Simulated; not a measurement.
# Speciation in dilute and buffered hydrofluoric acid, oxide etch rate and bath loading, step by step

A worked calculation. Computed by a small Python program that keeps every step. Command: `OMP_NUM_THREADS=1 python calculate.py 3121239 3121240 out.jsonl hfetch walk`. One thread of a shared host (Intel(R) Xeon(R) Processor @ 2.30GHz), about 0.01 s of CPU time with the checks. Intermediate numbers are printed to about 6 digits and carried at full precision; extremes and crossings named in words are read from the listed rows.

Concentrations stand for activities, NH4+ and Cl- are spectators, and water ionisation is neglected. H, F and HF2 denote the ions H+, F- and HF2-. The base temperature is 298 K.

Inputs (values chosen for the exercise, of the order of those for thermal oxide at room temperature):
```
quantity                            value            unit
HF added                                2           mol/L
NH4F added                            1.7           mol/L
HCl added                               0           mol/L
K1 = [H][F]/[HF]                 0.000629           mol/L
K2 = [HF2]/([HF][F])                 3.65           L/mol
K3 = [H2F2]/[HF]^2                   2.56           L/mol
rate constant of neutral HF k_a        12  nm L/(min mol)
rate constant of HF2 k_b               53  nm L/(min mol)
activation energy                    0.35              eV
temperature error                     1.7               K
oxide removed per wafer               2.6              nm
wafer diameter                         30              cm
bath volume                            10               L
wafers processed                      100               -
```

Constants: k_B = 8.617333262e-05 eV/K.

## One trial

Fluoride balance: [HF] + [F] + 2 [HF2] + 2 [H2F2] = HF added + NH4F added. Acid balance: [H] + [HF] + [HF2] + 2 [H2F2] = HF added + HCl added. For a trial [H], [HF] = [H][F]/K1, and the fluoride balance is a quadratic in [F]. Take pH = 3. The residual is the left side of the acid balance less the right.

[F] = 0.339058 mol/L

[HF] = 0.539043 mol/L

[HF2] = 0.667098 mol/L

[H2F2] = 0.743852 mol/L

residual = 0.694844 mol/L

The residual is positive: the trial holds too much acid, so the pH lies above 3.

## Bisection in pH

Ten halvings of the interval from -1 to 7; a positive residual moves the lower end up.

Steps:
```
step   low      high  trial pH  residual (mol/L)
1     -1.0  7.000000   3.00000       6.94844e-01
2      3.0  7.000000   5.00000      -1.50376e+00
3      3.0  5.000000   4.00000      -5.87949e-01
4      3.0  4.000000   3.50000       1.02654e-02
5      3.5  4.000000   3.75000      -3.04287e-01
6      3.5  3.750000   3.62500      -1.50997e-01
7      3.5  3.625000   3.56250      -7.13287e-02
8      3.5  3.562500   3.53125      -3.07641e-02
9      3.5  3.531250   3.51562      -1.03062e-02
10     3.5  3.515625   3.50781      -3.44190e-05
```

## Equilibrium

The root is refined to 1e-13 in pH = -log10 [H].

pH = 3.50779

[F] = 0.732695 mol/L

[HF] = 0.361815 mol/L

[HF2] = 0.967615 mol/L

[H2F2] = 0.335130 mol/L

The largest share of the fluorine, 52 %, is in HF2-. Caution: at ionic strengths above about 0.5 mol/L activities differ much from concentrations, so pH and rates are only indicative.

## Etch rate

Rate = k_a ([HF] + 2 [H2F2]) + k_b [HF2], an empirical two-term form. Time = oxide/rate; a temperature error changes the rate by exp((E_a/k_B)(1/298 - 1/(298 + error))) - 1.

etch rate = 63.6685 nm/min

share of HF2 in the rate = 80.5479 %

etch time = 2.45019 s

rate change from the temperature error = 8.03780 %

## Trading HF for NH4F at fixed fluoride

Total fluoride is held at HF + NH4F added, without HCl; x is the share added as HF.

Against x:
```
x          pH  [F] (mol/L)  [HF] (mol/L)  [HF2] (mol/L)  rate (nm/min)
0.05  5.58178      3.34493      0.013930       0.170074         9.1930
0.15  4.92021      2.65389      0.050701       0.491125        26.7960
0.30  4.29327      1.71812      0.139039       0.871931        49.0686
0.40  3.93782      1.22132      0.224056       0.998799        58.7094
0.50  3.62421      0.85126      0.321516       0.998979        63.1553
0.60  3.34475      0.58441      0.420064       0.896040        63.3722
0.75  2.93890      0.30496      0.558071       0.621191        58.7550
0.90  2.39827      0.10724      0.681475       0.266754        50.8490
1.00  1.37701      0.01123      0.749687       0.030741        45.1567
```

[HF2] is largest at x = 0.5 and the rate at x = 0.6 among these rows; HF2 needs both HF and F. At its best the mixture etches 1.40 times as fast as HF alone.

## Bath loading

Loading: SiO2 + 6 HF -> 2 H + SiF6(2-) + 2 H2O. With y mol/L of oxide dissolved, 6 y of fluoride is bound and 4 y of acid is used up: the balances use fluoride - 6 y and acid - 4 y. y = wafers x area x thickness x 0.03745 mol/cm^3/volume, one face of each wafer.

oxide dissolved y = 0.0688268 mmol/L

pH after loading = 3.50781

rate after loading = 63.6604 nm/min

change of the rate = -0.0127290 %

Checks made by the program: charge balance [H] + [NH4] = [F] + [HF2] + [Cl] (relative difference below 1e-10).
